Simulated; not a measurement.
# Crystal pulling from the melt: segregation, interface stability, heat balance and point-defect regime, step by step

A worked calculation. Computed by a small Python program that keeps every step. Command: `OMP_NUM_THREADS=1 python calculate.py 3008327 3008328 out.jsonl pull walk`. One thread of a shared host (Intel(R) Xeon(R) Processor @ 2.30GHz), about 0.01 s of CPU time with the checks. Intermediate numbers are printed to about 6 digits and carried at full precision; extremes and crossings named in words are read from the listed rows.

A dilute solute; steady pulling with a flat interface unless it is found unstable.

Inputs (values chosen for the exercise, modelled on aluminium in silicon):
```
quantity,value,unit
equilibrium coefficient k0,0.0019,-
initial melt concentration C0,1.6e+17,1/cm^3
diffusivity in the melt D,0.00022,cm^2/s
kinematic viscosity nu,0.0039,cm^2/s
crystal rotation,30,rpm
pull rate V,1.1,mm/min
gradient in the melt G_L,18,K/cm
solid conductivity k_S,23.3,W/(m K)
melt conductivity k_L,61.8,W/(m K)
latent heat per volume L,4230,J/cm^3
melting point T_m,1685,K
interface energy gamma,0.35,J/m^2
frozen fraction g,0.33,-
critical ratio xi_c,0.12,mm^2/(min K)
```

Loss from the melt surface: none.

Constants: k_B = 1.380649e-23 J/K.

## Boundary layer and effective coefficient

delta = 1.61 D^(1/3) nu^(1/6) omega^(-1/2), omega = 2 pi rpm/60; k_eff = k0/[k0 + (1 - k0) exp(-V delta/D)] (Burton, Prim and Slichter); the melt at the interface is enriched by k_eff/k0.

boundary layer delta = 217.555 micrometre

V delta/D = 0.181296

k_eff = 0.00227680

enrichment at the interface = 1.19832

k_eff has moved 0.0 % of the way from k0 to 1. A 10 % ripple of V gives striations of 1.81 % in C_s, since d ln k_eff/d ln V = (1 - k_eff) V delta/D.

## Concentration at the frozen fraction g

Axial profile: C_s = k_eff C0 (1 - g)^(k_eff - 1); bulk melt C_L = C_s/k_eff. Usable fraction: the g at which C_s has changed by 30 % from its first value (0.99 at most).

C_s = 5.43219e+14 1/cm^3

C_L = 2.38588e+17 1/cm^3

usable fraction = 0.231230

C_s rises along the crystal.

## Heat balance and the ratio V/G

k_S G_S = k_L G_L + L V; the largest rate for this G_S, with G_L = 0, is k_S G_S/L. Voronkov: the crystal grows vacancy-rich if V/G_S > xi_c and interstitial-rich if below; at fixed G_L the neutral rate solves V = xi_c G_S(V).

gradient in the solid G_S = 81.0258 K/cm

largest rate = 2.67787 mm/min

V/G_S = 0.135759 mm^2/(min K)

neutral pull rate = 0.899515 mm/min

V/G_S is 1.13 xi_c: vacancies survive and can cluster into voids. Latent heat makes up 41 % of the flux.

## Constitutional supercooling

Liquidus slope per concentration (van 't Hoff): |m| = k_B T_m^2 (1 - k0)/L. Solute gradient at the interface: G_C = (V/D) C_s (1 - k0)/k0. Constitutional supercooling sets in when |m| G_C > G_L. Critical C_s from the equality.

|m| = 9.24947e-21 K cm^3

|m| G_C = 0.0219953 K/cm

critical C_s = 4.44546e+17 1/cm^3

ratio |m| G_C/G_L = 0.00122196

The interface is stable by this test, with a margin of 820.

## Morphological stability

Liquidus slope per concentration (van 't Hoff): |m| = k_B T_m^2 (1 - k0)/L. Solute gradient at the interface: G_C = (V/D) C_s (1 - k0)/k0. Constitutional supercooling sets in when |m| G_C > G_L. Mullins-Sekerka for a thick solute layer: a ripple of wave number w grows if S(w) = -Gam w^2 - G* + |m| G_C (w* - V/D)/(w* - (1 - k0) V/D) > 0, Gam = gamma T_m/L, G* = (k_S G_S + k_L G_L)/(k_S + k_L), w* = V/(2D) + sqrt((V/(2D))^2 + w^2). The critical C_s is that at which the maximum of S over w is zero.

critical C_s, Mullins-Sekerka = 8.71559e+17 1/cm^3

wavelength at onset = 2115.11 micrometre

ratio to the constitutional value = 1.96056

The full theory allows 1.96 times more solute: the weighted gradient G* replaces G_L, and capillarity and lateral diffusion help. At g the interface is stable. Caution: the onset wavelength exceeds the stirred boundary layer, so flow cuts off the solute field assumed in this theory.

## Along the crystal

Axial profile: C_s = k_eff C0 (1 - g)^(k_eff - 1); bulk melt C_L = C_s/k_eff.

Axial profile:
```
g,C_s (1/cm^3),C_s/C_s(0),"the same for k0, no loss",C_s over constitutional limit,C_s over Mullins-Sekerka limit
0.00,3.64288e+14,1.0000,1.0000,0.0008195,0.0004180
0.20,4.55129e+14,1.2494,1.2495,0.0010238,0.0005222
0.40,6.06442e+14,1.6647,1.6650,0.0013642,0.0006958
0.60,9.08823e+14,2.4948,2.4957,0.0020444,0.0010428
0.75,1.45256e+15,3.9874,3.9895,0.0032675,0.0016666
0.85,2.41812e+15,6.6379,6.6427,0.0054395,0.0027745
0.92,4.52749e+15,12.4283,12.4402,0.0101845,0.0051947
0.97,1.20464e+16,33.0683,33.1120,0.0270982,0.0138217
```

C_s changes by a factor 33.1 up to g = 0.97, against 33.1 for k0 without loss. Neither limit is reached.

Checks made by the program: the striation formula against a difference (relative difference below 1e-10).
